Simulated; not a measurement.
A single thermoelectric leg as a cooler, constant properties: one step of the calculation.

One leg between Th and Tc = Th - dT, with R = (l/sg + 2 rc)/A and K = ka A/l. Half of the Joule heat, contacts included, reaches each end.

Problem. The two working points. Z = S^2/(R K); the lowest cold side is Tc,min = (sqrt(1 + 2 Z Th) - 1)/Z, so dT,max = Z Tc,min^2/2. Qc = S Tc I - I^2 R/2 - K dT, power W = S dT I + I^2 R, COP = Qc/W. Qc is largest at I_q = S Tc/R, and COP at I_c = S dT/(R (Mz - 1)), Mz = sqrt(1 + Z (Th + Tc)/2), where COP = (Tc/dT)(Mz - Th/Tc)/(Mz + 1).

Values chosen for this exercise: size of the Seebeck coefficient S = 141 uV/K; electrical conductivity sg = 1100 S/cm; thermal conductivity ka = 2.21 W/(m K); leg length l = 2 mm; leg area A = 3.9 mm^2; hot-side temperature Th = 300 K; resistivity of each of the two contacts rc = 2.6e-7 ohm cm^2; temperature difference dT = 14 K.

Find: I_q; Qc at I_q; COP at I_q; I_c; Qc at I_c; COP at I_c.

Solution.

I_q = 8.6253 A
Qc at I_q = 113.58 mW
COP at I_q = 0.31130
I_c = 3.1185 A
Qc at I_c = 42.690 mW
COP at I_c = 0.82694

The best COP is 4.05 % of the Carnot value Tc/dT, and it costs 62.4 % of the largest cooling power.

Numbers from a small program (`OMP_NUM_THREADS=1 python calculate.py 2800112 2800113 out.jsonl`; about 0.01 s on one thread of a shared Intel Xeon 2.30GHz).
